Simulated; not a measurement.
Ellingham lines: oxide stability, oxygen pressures, gas ratios and reactions at interfaces. From log10 p(O2) of oxide 1 back to temperature T. Computed by a small Python program. Command: `OMP_NUM_THREADS=1 python calculate.py 3031367 3031368 out.jsonl elling inv`. One thread of a shared host (Intel(R) Xeon(R) Processor @ 2.30GHz), about 0.01 s of CPU time with the checks.

dG = dH - T dS with constant dH and dS, pure solids at unit activity unless said otherwise, pressures in bar. The gas reaction is 2 H2 + O2 -> 2 H2O. Melting, changes of phase, lower oxides and carbides, which would bend or add lines, are left out.

Inputs (values chosen for the exercise, modelled on HfO2 (oxide 1) and SiO2 (oxide 2)):
```
quantity        value       unit
dH of oxide 1   -1151  kJ/mol O2
dS of oxide 1    -195  J/(mol K)
dH of oxide 2  -912.3  kJ/mol O2
dS of oxide 2    -175  J/(mol K)
```

Reactions per mole of O2: Hf + O2 -> oxide 1; Si + O2 -> oxide 2.

Constants: R = 8.314462618 J/(mol K).

Method. dG = dH - T dS; metal and oxide coexist at log10 p(O2) = dG/(R T ln 10).

Task: A run gave the result below. Find the temperature T, known to lie between 670 and 1700 K.

log10 p(O2) of oxide 1 = -40.93766

Result:

Each step takes the trial c = (a f_b - b f_a)/(f_b - f_a), f being the result less the target and a, b, c the logarithms of the listed values; c replaces end b, the old b replaces a if the sign of f changed, and otherwise f_a is halved.

Scan of the range:
```
temperature T (K)  log10 p(O2) of oxide 1
670                              -79.5471
782                              -66.6954
914                              -55.5922
1070                             -46.0022
1250                             -37.9112
1460                             -30.9931
1700                             -25.1797
```

False position (Illinois rule, in the logarithm of the input) inside the bracket:
```
step    end a    end b    trial  log10 p(O2) of oxide 1
1     1070.00  1250.00  1179.37                -40.7914
2     1070.00  1179.37  1173.12                -41.0630
3     1179.37  1173.12  1176.00                -40.9375
4     1173.12  1176.00  1176.00                -40.9377
5     1173.12  1176.00  1176.00                -40.9377
6     1176.00  1176.00  1176.00                -40.9377
```

log10 p(O2) of oxide 1 rises at every point of a 13-point scan of the range (every second point is shown), so one value fits; it is bracketed by 1070 and 1250. Answer: temperature T = 1176 K.
